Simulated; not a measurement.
Interface traps by the conductance method, one level: one step of the calculation.

MOS capacitor on an n-type substrate; psi is the band bending, negative in depletion; only majority carriers are counted. The traps exchange electrons with the conduction band; their admittance lies in parallel with Cd, and that pair in series with Cox and Rs. w = 2 pi f.

Question. What the bridge reads. Z = Rs + 1/(i w Cox) + 1/(Gp + i w Cp); the bridge reads 1/Z = Gm + i w Cm.

Inputs (values chosen for the exercise): series resistance times area Rs = 0.077 ohm cm^2; signal frequency f = 190 Hz.

Cox = 885.41878 nF/cm^2
Gp/w = 48.185662 nF/cm^2
Cp = 135.16151 nF/cm^2

Give: Cm; Gm/w.

Answer.

Cm = 118.97 nF/cm^2
Gm/w = 36.188 nF/cm^2

Range of the model: In a narrow-gap semiconductor minority carriers respond as well once the bending nears the inversion point; they are left out.

Computed by a small program: `OMP_NUM_THREADS=1 python calculate.py 2030128 2030129 out.jsonl`, one thread of a shared Intel Xeon 2.30GHz, about 0.01 s for the whole run.
